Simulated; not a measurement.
# Changing the wafer thickness d

Model: interstitial-substitutional diffusion of a fast metal impurity in a wafer (kick-out and dissociative mechanisms). Computed by a small Python program. Command: `OMP_NUM_THREADS=1 python calculate.py 3002105 3002106 out.jsonl kickout sweep`. One thread of a shared host (Intel(R) Xeon(R) Processor @ 2.30GHz), about 1 s of CPU time with the checks.

The metal moves as an interstitial A_i and dissolves on lattice sites either by kicking out a self-interstitial (A_i = A_s + I) or by filling a vacancy (A_i + V = A_s). With A_i at its solubility, local equilibrium and c = C_s/C_s*, self-interstitials and vacancies obey C_I/C_I* = 1/c and C_V/C_V* = c.

Inputs (values chosen for the exercise, loosely like those of a heavy transition metal in silicon): prefactor of D_i C_i* = 3.2e+22 1/(cm s); energy of D_i C_i* = 3.07 eV; prefactor of D_I C_I* = 1.5e+26 1/(cm s); energy of D_I C_I* = 4.95 eV; prefactor of D_V C_V* = 4.5e+22 1/(cm s); energy of D_V C_V* = 4.18 eV; prefactor of the solubility C_s* = 3.3e+24 1/cm^3; energy of C_s* = 2.13 eV; temperature T = 875 C; time t = 1900 s.

Constants: k_B = 8.617333262e-05 eV/K.

Method:
- Each transport product and the solubility is prefactor x exp(-energy/(k_B T)). D_A = D_i C_i*/C_s*, D_K = D_I C_I*/C_s*, D_F = D_V C_V*/C_s*.
- Temperatures in kelvin are T(C) + 273.15.
- Pure kick-out: the centre rises as c_m = (2/d) sqrt(pi D_K t) while c_m is small. Pure dissociative or sink-rich cases give erfc profiles with depth 2 sqrt(D_F t) or 2 sqrt(D_A t). The short time that the interstitial metal needs to fill the wafer is neglected.
- In defect-free silicon dc/dt = d/dx [(D_K/c^2 + D_F) dc/dx], c = 1 at both faces.
- Numerical solution on half the wafer: 70 cells graded towards the face (edges at (d/2)(j/70)^2.5), flux = -gradient of the potential u = -D_K/c + D_F c, start c = 1e-4, stiff integration with tolerance 1e-6; results hold three digits (further zeros are padding). Metal per area = 2 C_s* x integral of c over the half wafer.

One run for each value:
```
wafer thickness d (um)  centre value c, numerical  centre value c_m, closed form  metal dissolved per area (1/cm^2)
100                                       0.06740                        0.06739                           2.00e+12
150                                       0.04490                        0.04493                           2.12e+12
250                                       0.02700                        0.02696                           2.26e+12
400                                       0.01680                        0.01685                           2.39e+12
600                                       0.01120                        0.01123                           2.49e+12
900                                       0.00749                        0.00749                           2.59e+12
1400                                      0.00481                        0.00481                           2.69e+12
```

Over the rows, centre value c, numerical falls from 0.0674 to 0.00481 (exponent d ln y / d ln x about -1.0 throughout); centre value c_m, closed form falls from 0.0674 to 0.00481 (exponent d ln y / d ln x about -1.0 throughout); metal dissolved per area (1/cm^2) rises from 2.00e12 to 2.69e12 (exponent d ln y / d ln x 0.14 between the first rows and 0.086 between the last). The exponent of centre value c, numerical stays between -1.01 and -0.99, near -1: the faces are the only sinks.
